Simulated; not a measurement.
# Repeaters on a long line

k repeaters of size h (resistance R0/h, input and output capacitance h C0 each) cut the line into k parts: t = k [0.69 (R0/h)(c Lr/k + 2 h C0) + 0.38 r c (Lr/k)^2 + 0.69 r (Lr/k) h C0]. The best size is h = sqrt(R0 c/(r C0)) for any k. Switched capacitance c Lr + 2 k h C0.

Values chosen for this exercise: resistance of a unit repeater R0 = 10000 ohm; input capacitance of a unit repeater C0 = 0.079 fF; length of the long line Lr = 1500 um.

r = 3.69323 ohm/um
c = 0.0743207 fF/um

The same in every row: best h = 50.471.

Results:

| k | t at best h (ps) | t at h/2 (ps) | capacitance at best h (fF) | capacitance at h/2 (fF) |
|---|---|---|---|---|
| 1 | 266.26 | 273.88 | 119.46 | 115.47 |
| 2 | 150.00 | 157.62 | 127.43 | 119.46 |
| 4 | 93.514 | 101.13 | 143.38 | 127.43 |
| 11 | 63.809 | 71.429 | 199.20 | 155.34 |
| 15 | 62.480 | 70.101 | 231.10 | 171.29 |
| 21 | 64.552 | 72.172 | 278.94 | 195.21 |
| 29 | 70.190 | 77.811 | 342.74 | 227.11 |
| 44 | 83.784 | 91.405 | 462.35 | 286.92 |

Estimate the missing row, k = 7.

Computed row:

| k | t at best h (ps) | t at h/2 (ps) | capacitance at best h (fF) | capacitance at h/2 (fF) |
|---|---|---|---|---|
| 7 | 71.640 | 79.260 | 167.30 | 139.39 |

With this row back in the table: The delay goes from 266 through a minimum of 62.5 (at k = 15 among the rows listed) to 83.8 ps; the continuous optimum is k = Lr sqrt(0.38 r c/(1.38 R0 C0)) = 14.7. At the best row, halving their size costs 12.2 % in delay and saves 25.9 % of the switched capacitance.

Computed by a small program: `OMP_NUM_THREADS=1 python calculate.py 2100065 2100066 out.jsonl`, one thread of a shared Intel Xeon 2.30GHz, about 0.01 s for the whole run.
